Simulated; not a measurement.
Ellingham lines: oxide stability, oxygen pressures, gas ratios and reactions at interfaces. Changing the gas ratio supplied, reducing over oxidising. Computed by a small Python program. Command: `OMP_NUM_THREADS=1 python calculate.py 3009417 3009418 out.jsonl elling sweep`. One thread of a shared host (Intel(R) Xeon(R) Processor @ 2.30GHz), about 0.01 s of CPU time with the checks.

dG = dH - T dS with constant dH and dS, pure solids at unit activity unless said otherwise, pressures in bar. The gas reaction is 2 H2 + O2 -> 2 H2O. Melting, changes of phase, lower oxides and carbides, which would bend or add lines, are left out.

Inputs (values chosen for the exercise, modelled on Cr2O3 (oxide 1) and SiO2 (oxide 2)):
```
quantity                 value       unit
dH of oxide 1           -747.7  kJ/mol O2
dS of oxide 1             -175  J/(mol K)
dH of oxide 2           -908.3  kJ/mol O2
dS of oxide 2             -175  J/(mol K)
dH of the gas reaction    -492  kJ/mol O2
dS of the gas reaction    -110  J/(mol K)
temperature T              775          K
```

Reactions per mole of O2: 4/3 Cr + O2 -> oxide 1; Si + O2 -> oxide 2. Gas buffer: H2/H2O.

Constants: R = 8.314462618 J/(mol K).

Method. dG = dH - T dS; metal and oxide coexist at log10 p(O2) = dG/(R T ln 10). log10 p(O2) of the gas = dG_gas/(R T ln 10) - 2 log10(ratio); an oxide is in equilibrium with the ratio log10 r* = (dG_gas - dG_oxide)/(2 R T ln 10).

One run for each value:
```
gas ratio supplied, reducing over oxidising  log10 p(O2) of the gas  log10 p(O2) of oxide 1  log10 p(O2) of oxide 2
1.00e-03                                                    -21.414                 -41.253                 -52.077
3.00e-02                                                    -24.368                 -41.253                 -52.077
1.00e+00                                                    -27.414                 -41.253                 -52.077
3.00e+01                                                    -30.368                 -41.253                 -52.077
1.00e+03                                                    -33.414                 -41.253                 -52.077
3.00e+04                                                    -36.368                 -41.253                 -52.077
1.00e+06                                                    -39.414                 -41.253                 -52.077
3.00e+07                                                    -42.368                 -41.253                 -52.077
1.00e+09                                                    -45.414                 -41.253                 -52.077
```

What does the table show, and why?

Over the rows, log10 p(O2) of the gas falls from -21.4 to -45.4; log10 p(O2) of oxide 1 does not change; log10 p(O2) of oxide 2 does not change. Each decade of the ratio moves p(O2) of the gas by two decades; the gas reduces an oxide once its p(O2) lies below that of the oxide.
